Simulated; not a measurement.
Mobility limited by charged threading dislocations: one step, computed by a small program.

Parallel lines trap electrons, one site every c, and the current flows across them. Donors are taken as fully ionised and statistics as non-degenerate; SI units, mass times m_0.

Problem. Dislocation scattering. tau(k) = hbar^3 (eps eps_0)^2 c^2 (1 + 4 lambda^2 k^2)^(3/2)/(N_dis m e^4 f^2 lambda^4), k the wave number across the lines; mu_dis = (e/m) int x tau exp(-x) dx with x = hbar^2 k^2/(2 m k_B T), 160 Gauss-Legendre points in sqrt(x) from 0 to sqrt(32). Closed form for lambda k >> 1: mu = 30 sqrt(2 pi) (eps eps_0)^2 c^2 (k_B T)^(3/2)/(N_dis e^3 f^2 lambda sqrt(m)).

Inputs (values chosen for the exercise, modelled on ZnO):
```
quantity,value,unit
effective mass m,0.26,m_0
permittivity eps,8.1,-
site spacing c along the line,5.2,angstrom
dislocation density N_dis,1.6e+09,1/cm^2
temperature T,350,K
```

Band: parabolic. Filling of the line: given.

screening length lambda = 5.764407 nm

filling f = 0.12

Constants: hbar = 1.054571817e-34 J s; eps_0 = 8.8541878128e-12 F/m; m_0 = 9.1093837015e-31 kg; k_B = 1.380649e-23 J/K; e = 1.602176634e-19 C.

Give: tau at x = 1; dislocation mobility; closed form.

Solution.

tau at x = 1 = 6204.1 fs

dislocation mobility = 1.3508e+05 cm^2/(V s)

closed form = 1.3216e+05 cm^2/(V s)

The closed form is 97.8 % of the integral.
